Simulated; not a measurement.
Changing the temperature T: Ellingham lines: oxide stability, oxygen pressures, gas ratios and reactions at interfaces. Computed by a small Python program. Command: `OMP_NUM_THREADS=1 python calculate.py 3006326 3006327 out.jsonl elling sweep`. One thread of a shared host (Intel(R) Xeon(R) Processor @ 2.30GHz), about 0.01 s of CPU time with the checks.

dG = dH - T dS with constant dH and dS, pure solids at unit activity unless said otherwise, pressures in bar. The gas reaction is 2 CO + O2 -> 2 CO2. Melting, changes of phase, lower oxides and carbides, which would bend or add lines, are left out.

Inputs (values chosen for the exercise, modelled on NiO (oxide 1) and SiO2 (oxide 2)):
```
quantity                                      value       unit
dH of oxide 1                                -467.3  kJ/mol O2
dS of oxide 1                                  -177  J/(mol K)
dH of oxide 2                                -904.3  kJ/mol O2
dS of oxide 2                                  -178  J/(mol K)
dH of the gas reaction                         -565  kJ/mol O2
dS of the gas reaction                         -174  J/(mol K)
metal atoms per O2 in oxide 1, n                  2          -
activity of metal 1 in an alloy                0.43          -
gas ratio supplied, reducing over oxidising      27          -
dH of 2 C + O2 -> 2 CO                         -223  kJ/mol O2
dS of 2 C + O2 -> 2 CO                          175  J/(mol K)
```

Reactions per mole of O2: 2 Ni + O2 -> oxide 1; Si + O2 -> oxide 2. Gas buffer: CO/CO2.

Constants: R = 8.314462618 J/(mol K).

Method:
- dG = dH - T dS; metal and oxide coexist at log10 p(O2) = dG/(R T ln 10).
- Metal 2 + oxide 1 -> metal 1 + oxide 2 has dG_x = dG_2 - dG_1 per mole of O2 moved. With metal 1 dissolved at activity a the reaction gains n R T ln a; it is at equilibrium for log10 a* = -dG_x/(n R T ln 10). The lines cross at T_x = (dH_2 - dH_1)/(dS_2 - dS_1).
- log10 p(O2) of the gas = dG_gas/(R T ln 10) - 2 log10(ratio); an oxide is in equilibrium with the ratio log10 r* = (dG_gas - dG_oxide)/(2 R T ln 10).
- With r* the gas ratio in equilibrium with oxide 1 (a higher ratio reduces it), r* = ratio at T_r = (dH_gas - dH_1)/(dS_gas - dS_1 + 2 R ln ratio), given only if between 300 and 2500 K. Carbon reduces oxide 1 at 1 bar of CO above T_C = (dH_C - dH_1)/(dS_C - dS_1); log10 p(CO) at T = (dG_1 - dG_C)/(2 R T ln 10).

One run for each value; columns: (1) temperature T (K); (2) log10 p(O2) of oxide 1; (3) log10 p(O2) of oxide 2; (4) log10 p(O2) of the gas; (5) log10 r* of oxide 1; (6) log10 a*; (7) log10 p(CO):
```
(1)       (2)      (3)      (4)      (5)     (6)      (7)
500   -39.572  -85.172  -52.798  -5.1816  22.800  -3.5676
638   -29.013  -64.738  -40.031  -4.0777  17.863  -0.8074
775   -22.250  -51.651  -31.854  -3.3708  14.700   0.9604
912   -17.519  -42.495  -26.134  -2.8762  12.488   2.1971
1050  -14.001  -35.688  -21.881  -2.5085  10.843   3.1166
1190  -11.266  -30.396  -18.574  -2.2226   9.565   3.8315
1320   -9.246  -26.486  -16.132  -2.0114   8.620   4.3595
1460   -7.473  -23.055  -13.988  -1.8260   7.791   4.8230
1600   -6.010  -20.224  -12.219  -1.6731   7.107   5.2054
```

Over the rows, log10 p(O2) of oxide 1 rises from -39.6 to -6.01; log10 p(O2) of oxide 2 rises from -85.2 to -20.2; log10 p(O2) of the gas rises from -52.8 to -12.2. Against 1/T, log10 p(O2) of oxide 1 is a straight line of slope dH/(R ln 10) = -24410 K.

Caution (rows 500, 638, 775, 912, 1050): at 1 bar of CO this gas lies below the carbon line and would drop soot, so the ratio cannot be held.

Extremes, crossings and ranges named in words are read from the listed rows.
